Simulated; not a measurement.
Gas equilibrium in the Si-H-Cl system over solid silicon: deposition, etching and selectivity: one step, computed by a small program.

Ideal gas over pure silicon; species H2, HCl, SiCl4, SiHCl3, SiH2Cl2, SiCl2; Cl2 and SiH4 are negligible. Pressures in bar.

Problem. Deposition or etching. (Si/Cl) in equilibrium = sum of silicon species/(sum c p). Yield = 1 - (Si/Cl)eq/(Si/Cl)feed: positive for deposition, negative for etching. The feed is at the boundary when y_s/(Cl per H2) equals the equilibrium ratio.

Inputs (values chosen for the exercise, modelled on the Si-H-Cl system): temperature T = 1470 K.

Silicon source: SiHCl3.

partial pressures (bar): H2 0.02973781, HCl 2.531232e-04, SiCl4 7.816259e-10, SiHCl3 1.524951e-08, SiH2Cl2 1.249331e-08, SiCl2 9.033557e-06

Si/Cl in the feed = 0.2967033

Give: Si/Cl in equilibrium; equilibrium yield; share of chlorine as HCl.

Solution.

Si/Cl in equilibrium = 0.033407

equilibrium yield = 0.88741

share of chlorine as HCl = 0.93312

Up to 89 % of the silicon fed can deposit.

The run behind this took 0.21 s on one thread of Intel Xeon at 2.3 GHz. The host was shared, so the time is rough.
